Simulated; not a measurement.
Worked calculation: Ellingham lines: oxide stability, oxygen pressures, gas ratios and reactions at interfaces. Computed by a small Python program that keeps every step. Command: `OMP_NUM_THREADS=1 python calculate.py 3001094 3001095 out.jsonl elling walk`. One thread of a shared host (Intel(R) Xeon(R) Processor @ 2.30GHz), about 0.01 s of CPU time with the checks. Intermediate numbers are printed to about 5 digits and carried at full precision; extremes and crossings named in words are read from the listed rows.

dG = dH - T dS with constant dH and dS, pure solids at unit activity unless said otherwise, pressures in bar. The gas reaction is 2 CO + O2 -> 2 CO2. Melting, changes of phase, lower oxides and carbides, which would bend or add lines, are left out.

Inputs (values chosen for the exercise, modelled on TiO2 (oxide 1) and SiO2 (oxide 2)):

| quantity | value | unit |
|---|---|---|
| dH of oxide 1 | -931.7 | kJ/mol O2 |
| dS of oxide 1 | -174 | J/(mol K) |
| dH of oxide 2 | -904.9 | kJ/mol O2 |
| dS of oxide 2 | -180 | J/(mol K) |
| dH of the gas reaction | -565 | kJ/mol O2 |
| dS of the gas reaction | -174 | J/(mol K) |
| metal atoms per O2 in oxide 1, n | 1 | - |
| activity of metal 1 in an alloy | 0.0022 | - |
| temperature T | 600 | K |
| gas ratio supplied, reducing over oxidising | 12000 | - |
| dH of 2 C + O2 -> 2 CO | -223 | kJ/mol O2 |
| dS of 2 C + O2 -> 2 CO | 175 | J/(mol K) |

Reactions per mole of O2: Ti + O2 -> oxide 1; Si + O2 -> oxide 2. Gas buffer: CO/CO2.

Constants: R = 8.314462618 J/(mol K).

## Free energies and dissociation pressures

dG = dH - T dS; metal and oxide coexist at log10 p(O2) = dG/(R T ln 10).

dG of oxide 1 = -827.3 kJ/mol O2

dG of oxide 2 = -796.9 kJ/mol O2

log10 p(O2) of oxide 1 = -72.021

log10 p(O2) of oxide 2 = -69.375

Oxide 1 lies lower, so its metal takes oxygen from the other oxide. Such pressures are far below any vacuum and are set only by buffers.

## Displacement at an interface

Metal 2 + oxide 1 -> metal 1 + oxide 2 has dG_x = dG_2 - dG_1 per mole of O2 moved. With metal 1 dissolved at activity a the reaction gains n R T ln a; it is at equilibrium for log10 a* = -dG_x/(n R T ln 10). The lines cross at T_x = (dH_2 - dH_1)/(dS_2 - dS_1).

dG_x, pure metals = 30.4 kJ/mol O2

dG_x at the activity a = -0.12720 kJ/mol O2

log10 a* = -2.6465

Crossing temperature T_x: none between 300 and 2500 K

Oxide 1 is stable against metal 2, which can dissolve metal 1 only up to the activity 10^-2.6: at the given lower activity some oxide 1 is reduced. Compounds of the two metals and mixed oxides are left out and can change the verdict.

## The gas buffer

log10 p(O2) of the gas = dG_gas/(R T ln 10) - 2 log10(ratio); an oxide is in equilibrium with the ratio log10 r* = (dG_gas - dG_oxide)/(2 R T ln 10).

dG of the gas reaction = -460.6 kJ/mol O2

log10 p(O2) of the gas = -48.256

log10 r* of oxide 1 = 15.962

log10 r* of oxide 2 = 14.638

The gas oxidises both metals. The window for selective oxidation is 1.32 decades of the ratio wide. Caution: at 1 bar of CO this gas lies below the carbon line and would drop soot, so the ratio cannot be held.

## Temperature at which the supplied gas reduces oxide 1; reduction by carbon

With r* the gas ratio in equilibrium with oxide 1 (a higher ratio reduces it), r* = ratio at T_r = (dH_gas - dH_1)/(dS_gas - dS_1 + 2 R ln ratio), given only if between 300 and 2500 K. Carbon reduces oxide 1 at 1 bar of CO above T_C = (dH_C - dH_1)/(dS_C - dS_1); log10 p(CO) at T = (dG_1 - dG_C)/(2 R T ln 10).

T_r: 2348 K

T_C = 2030.7 K

log10 p(CO) = -21.734

The CO line falls with T because the reaction makes gas, while oxide lines rise, so they cross. Pumping CO down to 1e-6 bar lowers T_C to 1225 K. Caution: T_C lies far above the range where constant dH and dS hold.

## The diagram

dG = dH - T dS for each reaction; the gas line is dG_gas - 2 R T ln(ratio), that is R T ln p(O2) of the supplied gas; the ratio in equilibrium with an oxide is log10 r* = (dG_gas - dG_oxide)/(2 R T ln 10).

Lines (kJ/mol O2):

| T (K) | oxide 1 | oxide 2 | supplied gas | log10 r* 1 | log10 r* 2 |
|---|---|---|---|---|---|
| 500 | -844.7 | -814.9 | -556.09 | 19.154 | 17.598 |
| 650 | -818.6 | -787.9 | -553.42 | 14.734 | 13.500 |
| 800 | -792.5 | -760.9 | -550.75 | 11.971 | 10.940 |
| 950 | -766.4 | -733.9 | -548.08 | 10.081 | 9.188 |
| 1100 | -740.3 | -706.9 | -545.41 | 8.706 | 7.913 |
| 1250 | -714.2 | -679.9 | -542.74 | 7.662 | 6.945 |
| 1400 | -688.1 | -652.9 | -540.07 | 6.841 | 6.184 |
| 1600 | -653.3 | -616.9 | -536.50 | 5.986 | 5.391 |

Oxide 1 is stable in the supplied gas at all these T. Oxide 2 is stable in the supplied gas at all these T. The gap of log10 r* between the oxides goes from 1.6 to 0.6 decades: it is the difference in dG over 2 R T ln 10. Caution: where the gas line lies below dH_C - T dS_C, the line of 2 C + O2 -> 2 CO, as it does in the colder rows at least, a gas at 1 bar of CO would drop soot.

Checks made by the program: the equilibrium ratio against the equilibrium constant of the reduction (relative difference below 1e-10).
